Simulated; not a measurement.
# Changing the gas ratio supplied, reducing over oxidising

Model: Ellingham lines: oxide stability, oxygen pressures, gas ratios and reactions at interfaces. Computed by a small Python program. Command: `OMP_NUM_THREADS=1 python calculate.py 3001162 3001163 out.jsonl elling sweep`. One thread of a shared host (Intel(R) Xeon(R) Processor @ 2.30GHz), about 0.01 s of CPU time with the checks.

dG = dH - T dS with constant dH and dS, pure solids at unit activity unless said otherwise, pressures in bar. The gas reaction is 2 CO + O2 -> 2 CO2. Melting, changes of phase, lower oxides and carbides, which would bend or add lines, are left out.

Inputs (values chosen for the exercise, modelled on TiO2 (oxide 1) and SiO2 (oxide 2)):

| quantity | value | unit |
|---|---|---|
| dH of oxide 1 | -937.6 | kJ/mol O2 |
| dS of oxide 1 | -176 | J/(mol K) |
| dH of oxide 2 | -900 | kJ/mol O2 |
| dS of oxide 2 | -176 | J/(mol K) |
| dH of the gas reaction | -565 | kJ/mol O2 |
| dS of the gas reaction | -174 | J/(mol K) |
| temperature T | 1275 | K |
| dH of 2 C + O2 -> 2 CO | -223 | kJ/mol O2 |
| dS of 2 C + O2 -> 2 CO | 175 | J/(mol K) |

Reactions per mole of O2: Ti + O2 -> oxide 1; Si + O2 -> oxide 2. Gas buffer: CO/CO2.

Constants: R = 8.314462618 J/(mol K).

Method. dG = dH - T dS; metal and oxide coexist at log10 p(O2) = dG/(R T ln 10). log10 p(O2) of the gas = dG_gas/(R T ln 10) - 2 log10(ratio); an oxide is in equilibrium with the ratio log10 r* = (dG_gas - dG_oxide)/(2 R T ln 10).

One run for each value:

| gas ratio supplied, reducing over oxidising | log10 p(O2) of the gas | log10 p(O2) of oxide 1 | log10 p(O2) of oxide 2 |
|---|---|---|---|
| 1.00e-03 | -8.058 | -29.218 | -27.678 |
| 3.00e-02 | -11.012 | -29.218 | -27.678 |
| 1.00e+00 | -14.058 | -29.218 | -27.678 |
| 3.00e+01 | -17.012 | -29.218 | -27.678 |
| 1.00e+03 | -20.058 | -29.218 | -27.678 |
| 3.00e+04 | -23.012 | -29.218 | -27.678 |
| 1.00e+06 | -26.058 | -29.218 | -27.678 |
| 3.00e+07 | -29.012 | -29.218 | -27.678 |
| 1.00e+09 | -32.058 | -29.218 | -27.678 |

What does the table show, and why?

Over the rows, log10 p(O2) of the gas falls from -8.06 to -32.1; log10 p(O2) of oxide 1 does not change; log10 p(O2) of oxide 2 does not change. Each decade of the ratio moves p(O2) of the gas by two decades; the gas reduces an oxide once its p(O2) lies below that of the oxide.

Caution (rows 1000, 30000, 1.00e6, 3.00e7, 1.00e9): at 1 bar of CO this gas lies below the carbon line and would drop soot, so the ratio cannot be held.
